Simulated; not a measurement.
# From one set of inputs to another, one input at a time

Model: diffusion-limited precipitation (Ham) of oxygen in silicon, with curvature and internal gettering. Computed by a small Python program. Command: `OMP_NUM_THREADS=1 python calculate.py 3012832 3012833 out.jsonl oxyprecip ladder`. One thread of a shared host (Intel(R) Xeon(R) Processor @ 2.30GHz), about 0.02 s of CPU time with the checks.

N equal spheres grow from a supersaturated solution; each draws the steady flux of an isolated sphere, and the matrix concentration C falls as they grow.

The inputs printed are set A. Inputs not listed in the table keep their values of set A, so the rows need not describe a real material.

Inputs (values chosen for the exercise, modelled on interstitial oxygen and iron in Czochralski silicon):
```
quantity                                 value    unit
oxygen concentration C0                7.6e+17  1/cm^3
solubility prefactor                   7.9e+22  1/cm^3
solubility energy                         1.53      eV
diffusion prefactor                       0.12  cm^2/s
diffusion energy                          2.51      eV
oxygen density in the precipitate C_p  4.6e+22  1/cm^3
interface energy gamma                    0.36   J/m^2
precipitate density N                    2e+10  1/cm^3
starting radius r0                         3.8      nm
temperature T                              975       C
time t                                     7.8       h
metal diffusion prefactor                0.001  cm^2/s
metal diffusion energy                   0.676      eV
gettering temperature T_g                  300       C
```

Constants: k_B = 8.617333262e-05 eV/K; k_B = 1.380649e-23 J/K.

Method:
- C* and D are prefactor x exp(-energy/(k_B T)); S = C0/C*; capillary length l = 2 gamma/(C_p k_B T); critical radius r_c = l/ln S (strain ignored).
- Temperatures in kelvin are T(C) + 273.15.
- Final radius without curvature: r_f = (r0^3 + 3 (C0 - C*)/(4 pi N C_p))^(1/3); time constant tau = 1/(4 pi N D r_f). Early law: r^2 = r0^2 + 2 D t (C0 - C*)/C_p.
- dr/dt = D (C - C* exp(l/r))/(C_p r), C = C0 - (4 pi/3) N C_p (r^3 - r0^3), integrated adaptively (tolerance 1e-10); oxygen precipitated = C0 - C, its share of the excess = (C0 - C)/(C0 - C*).
- The precipitates act as perfect sinks: tau_g = 1/(4 pi N r D_m) with r after the time t, D_m = prefactor x exp(-energy/(k_B T_g)); mean spacing N^(-1/3).

Each row keeps all changes above it:
```
input moved                                                        from            to  radius r (nm)  time constant tau (h)  gettering time tau_g (s)
set A                                                                 -             -          27.14                   22.1                      1289
diffusion prefactor (cm^2/s) and diffusion energy (eV)       0.12, 2.51    0.11, 2.55          21.92                   35.0                      1596
starting radius r0 (nm)                                             3.8           5.1          22.18                   35.0                      1577
time t (h)                                                          7.8           5.9          19.52                   35.0                      1792
interface energy gamma (J/m^2)                                     0.36          0.25          19.54                   35.0                      1791
solubility prefactor (1/cm^3) and solubility energy (eV)  7.9e+22, 1.53  1.1e+23, 1.5          18.93                   35.7                      1848
precipitate density N (1/cm^3)                                    2e+10    2500000000          19.06                  142.9                     14686
```

Radius r goes from 27.1 to 19.1, a factor 0.702 in all. The largest single move comes from diffusion prefactor with diffusion energy (a factor 0.808). Time constant tau goes from 22.1 to 143, a factor 6.47 in all. The largest single move comes from precipitate density N (a factor 4.00). Gettering time tau_g goes from 1290 to 14700, a factor 11.4 in all. The largest single move comes from precipitate density N (a factor 7.95). The single moves hold for this order of the switches; the total does not depend on the order.

Caution (all rows): one size class, no nucleation, no strain and no self-interstitials: real distributions coarsen, and the sinks work only while the metal is supersaturated.

Extremes, crossings and ranges named in words are read from the listed rows.
